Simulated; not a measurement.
Worked calculation: sublimation growth of silicon carbide: vapour species, transport through an inert gas, growth rate and heat balance. Computed by a small Python program that keeps every step. Command: `OMP_NUM_THREADS=1 python calculate.py 3120018 3120019 out.jsonl pvt walk`. One thread of a shared host (Intel(R) Xeon(R) Processor @ 2.30GHz), about 0.01 s of CPU time with the checks. Intermediate numbers are printed to about 6 digits and carried at full precision; extremes and crossings named in words are read from the listed rows.

One-dimensional transport from source to seed; both surfaces are in equilibrium with SiC and carbon. Silicon is in excess in the vapour, so the carbon flux sets the growth. Molar volume of SiC 12.47 cm^3/mol; masses 28.09, 68.18 and 52.11 g/mol for Si, Si2C and SiC2.

Inputs (values chosen for the exercise, of the order of those over SiC in contact with graphite):
```
quantity                             value      unit
A(Si)                                 12.8         -
B(Si)                                27540         K
A(Si2C)                              14.86         -
B(Si2C)                              34180         K
A(SiC2)                              15.04         -
B(SiC2)                              34140         K
seed temperature T                    2480         K
source less seed temperature            17         K
gap L                                  4.9        cm
inert gas pressure p                   140        Pa
diffusivity at 273 K and 1e5 Pa        0.1    cm^2/s
temperature exponent of D              1.7         -
sticking coefficient alpha            0.12         -
thermal conductivity of the crystal   0.24  W/(cm K)
heat released per mole of SiC          605    kJ/mol
boule length                           3.2        cm
```

Constants: k_B = 1.380649e-23 J/K; u = 1.6605390666e-27 kg; N_A = 6.02214076e+23 1/mol.

## Vapour at seed and source

log10(p_i/Pa) = A_i - B_i/T. Si/C = (p_Si + 2 p_Si2C + p_SiC2)/(p_Si2C + 2 p_SiC2); the carbon carried is p_Si2C + 2 p_SiC2.

pressures at the seed (Pa): Si 49.5634, Si2C 11.9603, SiC2 18.7876

pressures at the source (Pa): Si 58.9882, Si2C 14.8448, SiC2 23.3127

Si/C in the vapour at the seed = 1.86274

total at the source = 97.1457 Pa

ratio of carbon carried, source over seed = 1.24093

Si is the main species at the seed. Caution: the vapour is not dilute in the inert gas, so convective (Stefan) flow, left out here, raises the flux.

## Transport and growth rate

D = D0 (T_m/273)^n (1e5/p) at the mean temperature T_m. Flux of species i: J_i = (p_source - p_seed)/(R_d + R_i), R_d = k_B T_m L/D, R_i = 2 sqrt(2 pi m_i k_B T_m)/alpha for the two surfaces. Growth rate = (J_Si2C + 2 J_SiC2) V_m/N_A. Excess silicon = (J_Si + 2 J_Si2C + J_SiC2)/(J_Si2C + 2 J_SiC2) - 1.

D = 3058.37 cm^2/s

R_d/R_i for SiC2 = 2.41654

fluxes (1/(cm^2 s)): Si 1.31318e+17, Si2C 3.55662e+16, SiC2 5.81450e+16

growth rate = 0.113201 mm/h

excess silicon per SiC grown = 0.716065

time for the boule at this rate = 282.683 h

Gas and surfaces share the resistance. These fluxes carry 0.72 silicon atoms per SiC beyond what growth needs; they must escape or react with the walls, and the source is left rich in carbon.

## Self-heating of the growth face

The heat of growth q = rate x heat/V_m must flow back through the boule and raises its face by q h/k. With the back of the boule held at T, the face sits at T + x where x = q(T + x, dT - x) h/k; other heat flows are left out.

heat of growth at the first rate = 0.152559 W/cm^2

rise of the face x = 1.83418 K

rate with self-heating = 0.102074 mm/h

loss of rate = 9.82924 %

## Pressure as the throttle

The formulas are those given above.

Against the inert gas pressure:
```
p (Pa)   D (cm^2/s)  R_d/R_i for SiC2  rate (mm/h)
10      4.28171e+04       1.72610e-01  3.24281e-01
30      1.42724e+04       5.17829e-01  2.51937e-01
100     4.28171e+03       1.72610e+00  1.41535e-01
300     1.42724e+03       5.17829e+00  6.28687e-02
1000    4.28171e+02       1.72610e+01  2.13478e-02
3000    1.42724e+02       5.17829e+01  7.39468e-03
10000   4.28171e+01       1.72610e+02  2.24925e-03
30000   1.42724e+01       5.17829e+02  7.52739e-04
80000   5.35214e+00       1.38088e+03  2.82629e-04
```

The exponent d ln(rate)/d ln p is -0.23 between the first rows and -1.00 between the last; R_d equals R_i at p = 58 Pa. At 8e4 Pa the rate is 0.013 of that at 1000 Pa, which is why a high pressure can hold growth back during heat-up. Rows with p below a few times 97 Pa, the vapour pressure of the source, are outside the dilute model.

Checks made by the program: small-dT limit of the rate against the derivative of the pressures (relative difference 6e-06).
